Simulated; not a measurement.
# Inputs raised by 2 %, one at a time

Model: sublimation growth of silicon carbide: vapour species, transport through an inert gas, growth rate and heat balance. Computed by a small Python program. Command: `OMP_NUM_THREADS=1 python calculate.py 3121217 3121218 out.jsonl pvt sens`. One thread of a shared host (Intel(R) Xeon(R) Processor @ 2.30GHz), about 0.01 s of CPU time with the checks.

One-dimensional transport from source to seed; both surfaces are in equilibrium with SiC and carbon. Silicon is in excess in the vapour, so the carbon flux sets the growth. Molar volume of SiC 12.47 cm^3/mol; masses 28.09, 68.18 and 52.11 g/mol for Si, Si2C and SiC2.

Inputs (values chosen for the exercise, of the order of those over SiC in contact with graphite):
```
quantity                             value      unit
A(Si)                                12.81         -
B(Si)                                27470         K
A(Si2C)                              14.88         -
B(Si2C)                              34180         K
A(SiC2)                              15.09         -
B(SiC2)                              34090         K
seed temperature T                    2310         K
source less seed temperature           100         K
gap L                                  4.9        cm
inert gas pressure p                 10000        Pa
diffusivity at 273 K and 1e5 Pa       0.14    cm^2/s
temperature exponent of D             1.81         -
sticking coefficient alpha               1         -
thermal conductivity of the crystal   0.29  W/(cm K)
heat released per mole of SiC          592    kJ/mol
boule length                          0.75        cm
```

Constants: k_B = 1.380649e-23 J/K; u = 1.6605390666e-27 kg; N_A = 6.02214076e+23 1/mol.

Method:
- log10(p_i/Pa) = A_i - B_i/T.
- Si/C = (p_Si + 2 p_Si2C + p_SiC2)/(p_Si2C + 2 p_SiC2); the carbon carried is p_Si2C + 2 p_SiC2.
- D = D0 (T_m/273)^n (1e5/p) at the mean temperature T_m. Flux of species i: J_i = (p_source - p_seed)/(R_d + R_i), R_d = k_B T_m L/D, R_i = 2 sqrt(2 pi m_i k_B T_m)/alpha for the two surfaces. Growth rate = (J_Si2C + 2 J_SiC2) V_m/N_A.
- Excess silicon = (J_Si + 2 J_Si2C + J_SiC2)/(J_Si2C + 2 J_SiC2) - 1.
- The heat of growth q = rate x heat/V_m must flow back through the boule and raises its face by q h/k. With the back of the boule held at T, the face sits at T + x where x = q(T + x, dT - x) h/k; other heat flows are left out.

Runs:
```
input moved                                     from      to  growth rate (mm/h)  rate with self-heating (mm/h)  Si/C in the vapour at the seed  R_d/R_i for SiC2
base run                                           -       -             0.00553                        0.00553                           2.333             863.7
seed temperature T (K)                          2310  2356.2             0.01019                        0.01019                           2.150             842.0
source less seed temperature (K)                 100     102             0.00573                        0.00573                           2.333             863.2
gap L (cm)                                       4.9   4.998             0.00542                        0.00542                           2.333             880.9
diffusivity at 273 K and 1e5 Pa (cm^2/s)        0.14  0.1428             0.00564                        0.00564                           2.333             846.7
thermal conductivity of the crystal (W/(cm K))  0.29  0.2958             0.00553                        0.00553                           2.333             863.7
boule length (cm)                               0.75   0.765             0.00553                        0.00553                           2.333             863.7
```

Exponents ln(y'/y) / ln(x'/x):
```
input                                growth rate  rate with self-heating  Si/C in the vapour at the seed  R_d/R_i for SiC2
seed temperature T                        30.840                  30.836                          -4.113            -1.283
source less seed temperature               1.814                   1.814                           0.000            -0.028
gap L                                     -0.999                  -0.999                           0.000             1.000
diffusivity at 273 K and 1e5 Pa            0.999                   0.999                           0.000            -1.000
thermal conductivity of the crystal        0.000                   0.000                           0.000             0.000
boule length                               0.000                   0.000                           0.000             0.000
```

Which inputs matter most for each result?

Among the inputs moved here: growth rate answers most in size to seed temperature T (exponent +30.840), next to source less seed temperature (+1.814); its exponent is below 0.0005 for thermal conductivity of the crystal, boule length. Its exponent -0.999 in gap L: diffusion through the gas. Rate with self-heating answers most in size to seed temperature T (exponent +30.836), next to source less seed temperature (+1.814); its exponent is below 0.0005 for thermal conductivity of the crystal, boule length. Si/C in the vapour at the seed answers most in size to seed temperature T (exponent -4.113); its exponent is below 0.0005 for source less seed temperature, gap L, diffusivity at 273 K and 1e5 Pa, thermal conductivity of the crystal, boule length. R_d/R_i for SiC2 answers most in size to seed temperature T (exponent -1.283), next to gap L (+1.000); its exponent is below 0.0005 for thermal conductivity of the crystal, boule length.
